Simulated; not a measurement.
Interface traps by the conductance method, one level: two steps of the calculation.

MOS capacitor on an n-type substrate; psi is the band bending, negative in depletion; only majority carriers are counted. The traps exchange electrons with the conduction band; their admittance lies in parallel with Cd, and that pair in series with Cox and Rs. w = 2 pi f.

Inputs (values chosen for the exercise); band and dielectric values close to those of silicon:
- T = 250 K (temperature)
- eps_r = 11.5 (relative permittivity)
- Nd = 1.6e16 cm^-3 (donor density)
- EOT = 3.8 nm (equivalent oxide thickness)
- ps = -0.263 V (band bending psi)
- sn = 8.6e-16 cm^2 (capture cross-section for electrons)
- vth = 2.2e7 cm/s (thermal velocity)
- Nt = 2.4e11 cm^-2 (density of the level)
- Rs = 0.0021 ohm cm^2 (series resistance times area)
- ft = 0.66 (occupation of the level at this bias)
- f = 290 Hz (signal frequency)

Constants: q = 1.602176634e-19 C, kB = 1.380649e-23 J/K, Vt = kB T/q, eps0 = 8.8541878128e-14 F/cm where lengths are in cm. Results are converted to the units shown.

Question 1. Capacitances and time constant. Cox = 3.9 eps0/EOT, LD = sqrt(eps0 eps_r Vt/(q Nd)), u = psi/Vt, Cd = (eps0 eps_r/(sqrt(2) LD)) |exp(u) - 1|/sqrt(exp(u) - u - 1); ns = Nd exp(u); tau = ft/(sn vth ns), Cit = q Nt ft (1 - ft)/Vt.

Wanted: Cox; Cd; ns; tau; Cit.

Answer 1.

Cox = 908.72 nF/cm^2
Cd = 73.519 nF/cm^2
ns = 7.9850e10 cm^-3
tau = 4.3687e-4 s
Cit = 400.53 nF/cm^2

Question 2. What the bridge reads. Z = Rs + 1/(i w Cox) + 1/(Gp + i w Cp); the bridge reads 1/Z = Gm + i w Cm.

Cox = 908.71928 nF/cm^2
Gp/w = 195.16318 nF/cm^2
Cp = 318.69116 nF/cm^2

Give: Cm; Gm/w.

Answer 2.

Cm = 252.53 nF/cm^2
Gm/w = 104.34 nF/cm^2

Computed by a small program: `OMP_NUM_THREADS=1 python calculate.py 2030149 2030150 out.jsonl`, one thread of a shared Intel Xeon 2.30GHz, about 0.01 s for the whole run.
